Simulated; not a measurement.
Worked calculation: MOS capacitor with interface traps: C-V stretch-out, conductance peak and subthreshold swing. Computed by a small Python program that keeps every step. Command: `OMP_NUM_THREADS=1 python calculate.py 3020330 3020331 out.jsonl mostraps walk`. One thread of a shared host (Intel(R) Xeon(R) Processor @ 2.30GHz), about 0.01 s of CPU time with the checks. Intermediate numbers are printed to about 5 digits and carried at full precision; extremes and crossings named in words are read from the listed rows.

Energies at the interface are counted from the valence band. psi > 0 means bending towards depletion, so the surface potential is -psi. Boltzmann statistics, full ionisation, no quantum confinement. Traps are neutral when filled up to E_n, with a sharp (zero-temperature) occupation.

Inputs (values chosen for the exercise, modelled on beta-Ga2O3, with an insulator like HfO2):

| quantity | value | unit |
|---|---|---|
| gap E_g | 4.88 | eV |
| electron mass m_e | 0.269 | m_0 |
| valleys M_c | 1 | - |
| hole mass m_h | 2.93 | m_0 |
| dielectric constant eps_s | 9.95 | - |
| doping N | 8.6e+16 | cm^-3 |
| insulator constant eps_ox | 21.4 | - |
| insulator thickness t_ox | 3.3 | nm |
| work-function difference phi_ms | 0.75 | V |
| fixed charge N_f | 6.6e+11 | cm^-2 |
| trap density D_0 | 7.2e+10 | cm^-2 eV^-1 |
| neutrality level E_n | 3.04 | eV |
| capture cross-section sigma | 1e-16 | cm^2 |
| band bending towards depletion psi | 0.73 | V |
| temperature T | 300 | K |
| peak density D_1 | 1.8e+11 | cm^-2 eV^-1 |
| peak width w | 0.11 | eV |
| peak position E_p | 3.4 | eV |

Substrate: n-type. Trap spectrum: flat plus a Gaussian peak.

Constants: m_0 = 9.1093837015e-31 kg; k_B = 1.380649e-23 J/K; h = 6.62607015e-34 J s; k_B = 8.617333262e-05 eV/K; eps_0 = 8.8541878128e-12 F/m; e = 1.602176634e-19 C.

## Substrate and insulator

N_c = 2 M_c (2 pi m_e k_B T/h^2)^(3/2) and N_v = 2 (2 pi m_h k_B T/h^2)^(3/2), masses in units of m_0. n_i = sqrt(N_c N_v) exp(-E_g/2 k_B T); E_F = E_g - k_B T ln(N_c/N); phi_B = (k_B T/e) ln(N/n_i); L_D = sqrt(eps_s eps_0 k_B T/(e^2 N)); C_ox = eps_ox eps_0/t_ox.

k_B T = 0.025852 eV

n_i = 2.1470e-22 cm^-3

bulk E_F = 4.7842 eV

phi_B = 2.2979 V

Debye length L_D = 12.857 nm

C_ox = 5.7418 microF/cm^2

effective density of states of the majority band = 3.5011e+18 cm^-3

## Charges at the given band bending

With u = psi/k_B T and r = (n_i/N)^2: F = sqrt(exp(-u) + u - 1 + r (exp(u) - u - 1)); Q_s = +sign(u) sqrt(2) eps_s eps_0 (k_B T/e) F/L_D; C_s = (eps_s eps_0/(sqrt(2) L_D)) |1 - exp(-u) + r (exp(u) - 1)|/F; at high frequency, below strong inversion, the terms in r are dropped. D(E) = D_0 + D_1 exp(-(E - E_p)^2/2 w^2). E_F at the interface is E_s = E_F - psi; Q_it = -e int from E_n to E_s of D(E) dE; C_it = e D(E_s) (per volt); V_G = phi_ms - psi - (Q_s + Q_it + e N_f)/C_ox.

E_s = 4.0542 eV

Q_s = 0.13075 microC/cm^2

C_s = 0.092842 microF/cm^2

C_s at high frequency = 0.092842 microF/cm^2

D(E_s) = 7.2000e+10 cm^-2 eV^-1

Q_it = -0.019647 microC/cm^2

C_it = 0.011536 microF/cm^2

gate voltage V_G = -0.017766 V

The traps hold negative charge because E_s lies above E_n. Caution: traps deeper than about 24 k_B T and minority carriers reach equilibrium slowly or not at all, so the charges here are limits for very slow sweeps.

## Capacitances, high-low extraction and swing

C_LF = [1/C_ox + 1/(C_s + C_it)]^-1; C_HF = [1/C_ox + 1/C_s(HF)]^-1; high-low estimate D = [(1/C_LF - 1/C_ox)^-1 - (1/C_HF - 1/C_ox)^-1]/e; stretch-out |dV_G/d psi| = 1 + (C_s + C_it)/C_ox; swing factor at this bending (the subthreshold swing when psi lies between phi_B and 2 phi_B) S = ln(10) (k_B T/e)(1 + (C_s(HF) + C_it)/C_ox).

C_LF = 0.10251 microF/cm^2

C_HF = 0.091364 microF/cm^2

high-low estimate of D = 7.2000e+10 cm^-2 eV^-1

stretch-out = 1.0182

swing factor S = 60.609 mV/decade

The traps add 0.12 mV/decade to the swing, whose thermal limit is 59.5; psi is below phi_B, so S is not yet the subthreshold swing of a transistor.

## Conductance peak

v = sqrt(3 k_B T/m) with the majority mass; surface density n_s = N exp(-psi/k_B T); tau = 1/(sigma v n_s); for a continuum of levels G_p/omega = C_it ln(1 + omega^2 tau^2)/(2 omega tau), which peaks at omega tau = 1.98, the frequency 1.98/(2 pi tau); potential fluctuations are left out.

v = 2.2519e+07 cm/s

n_s = 46885 cm^-3

trap time constant = 9471.5 s

peak frequency = 3.3271e-05 Hz

peak of G_p/omega = 0.0046416 microF/cm^2

The peak lies below 100 Hz: these traps are too slow for the usual window and need a higher temperature.

## The C-V curve with and without traps

C/C_ox = 1/(1 + C_ox/(C_s + C_it)) at low frequency; without traps C_it = Q_it = 0; the high-frequency column uses C_s(HF) alone.

Along the curve:

| psi (V) | E_s (eV) | V_G (V) | V_G, no traps (V) | C_LF/C_ox | C_LF/C_ox, no traps | C_HF/C_ox | D (cm^-2 eV^-1) |
|---|---|---|---|---|---|---|---|
| -0.0646 | 4.8488 | 0.81405 | 0.80903 | 0.24363 | 0.24248 | 0.24248 | 7.2000e+10 |
| 0.0129 | 4.7713 | 0.72212 | 0.71726 | 0.09402 | 0.09236 | 0.09236 | 7.2000e+10 |
| 0.2400 | 4.5442 | 0.48343 | 0.47903 | 0.03038 | 0.02848 | 0.02848 | 7.2000e+10 |
| 0.4670 | 4.3172 | 0.25051 | 0.24656 | 0.02195 | 0.02002 | 0.02002 | 7.2000e+10 |
| 0.6930 | 4.0912 | 0.01991 | 0.01642 | 0.01828 | 0.01634 | 0.01634 | 7.2000e+10 |
| 0.9200 | 3.8642 | -0.21104 | -0.21408 | 0.01610 | 0.01415 | 0.01415 | 7.2024e+10 |
| 1.1500 | 3.6342 | -0.44463 | -0.44719 | 0.01510 | 0.01264 | 0.01264 | 9.0668e+10 |
| 1.3700 | 3.4142 | -0.66836 | -0.66988 | 0.01835 | 0.01157 | 0.01157 | 2.5051e+11 |
| 1.6000 | 3.1842 | -0.90214 | -0.90246 | 0.01338 | 0.01070 | 0.01070 | 9.8265e+10 |

The same range of bending takes 1.716 V with traps and 1.711 V without: a stretch-out of 0.3 %. The minimum of C_LF/C_ox among these rows rises from 0.011 to 0.013. Fixed charge shifts both curves rigidly by -0.018 V, while the shift from trap charge keeps one sign here and varies with the bending. Caution: with a gap of more than 50 k_B T deep traps and minority carriers reach equilibrium slowly or not at all, so this curve is a limit for very slow sweeps.

Checks made by the program: C_s against a finite difference of Q_s (relative difference below 1e-10); C_it against a finite difference of Q_it (relative difference below 1e-10).
